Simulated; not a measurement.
Schottky barriers and band offsets from neutrality levels, step by step. Values are carried at full precision from step to step, so a last printed digit may differ when a step is redone from the rounded ones.

Pinning factor S = 1/(1 + 0.1 (eps - 1)^2); depth of the neutrality level below vacuum PhiN = chi + Eg - EN. Barrier for electrons phi_n = S (WM - PhiN) + (PhiN - chi), for holes phi_p = Eg - phi_n; effective work function PhiN + S (WM - PhiN).

Constants: e^2/(4 pi eps0) = 14.39964547 eV angstrom.

Values chosen for the exercise: Eg1 = 3.46 eV (gap of material 1, near GaN); chi1 = 3.22 eV (its electron affinity); eps1 = 5.38 (its optical dielectric constant); EN1 = 2.12 eV (its neutrality level above the valence top); WM = 5.19 eV (work function of a metal); Eg2 = 5.82 eV (gap of material 2, near HfO2); chi2 = 2.47 eV (its electron affinity); eps2 = 3.95 (its optical dielectric constant); EN2 = 3.73 eV (its neutrality level above the valence top); dl = 4.1 angstrom (width of the interface dipole layer); ei = 1 (its dielectric constant).

## Barrier of a metal contact

Compare with the Schottky-Mott value WM - chi (S = 1) and full pinning (S = 0).

S = 0.3426
PhiN = 4.560 eV
phi_n = 1.556 eV
phi_p = 1.904 eV
phi_n for S = 1 and S = 0 (eV): [1.970, 1.340]

The barrier lies 34 % of the way from the pinned to the Schottky-Mott value.

## Band offsets of two materials

Offset of the conduction edges, dEc = Ec(2) - Ec(1) = (chi1 - PhiN1) - (chi2 - PhiN2) + S (PhiN1 - PhiN2), PhiN = chi + Eg - EN, S = 1/(1 + 0.1 (eps - 1)^2) of the material with the wider gap; dEv = Ev(1) - Ev(2) = Eg2 - Eg1 - dEc.

Compare with the affinity rule (S = 1) and aligned neutrality levels (S = 0).

PhiN1, PhiN2 (eV): [4.560, 4.560]

S = 0.5347
dEc = 0.750 eV
dEv = 1.610 eV
dEc for S = 1 and S = 0 (eV): [0.750, 0.750]

As a gate insulator on material 1, material 2 should offer 1 eV at each edge; it fails at the conduction edge (smaller barrier 0.75 eV, for electrons).

## The density of gap states that S implies

S and PhiN are those of material 1, from the metal contact. In the picture of a dipole layer, S = 1/(1 + 4 pi (e^2/4 pi eps0) D dl/ei) with D states per area and energy. The charge in the gap states is D (WM - PhiN) S electrons missing per area, and the dipole step is (1 - S)(WM - PhiN). 1 angstrom^-2 = 1e16 cm^-2.

D = 2.586e+13 1/(cm^2 eV)
electrons missing from the gap states (negative: in excess) = 5.58e+12 cm^-2
dipole step = 0.414 eV

A surface holds about 1e15 atoms per cm^2, so 0.6 % of an electron per atom makes this step.

## Checks

- Offset for S = 1 against the difference of the affinities (eV): both 0.750.

(a small program, `OMP_NUM_THREADS=1 python calculate.py 1850262 1850263 out.jsonl`, Intel(R) Xeon(R) Processor @ 2.30GHz, 1 thread, shared host, about 0.01 s.)
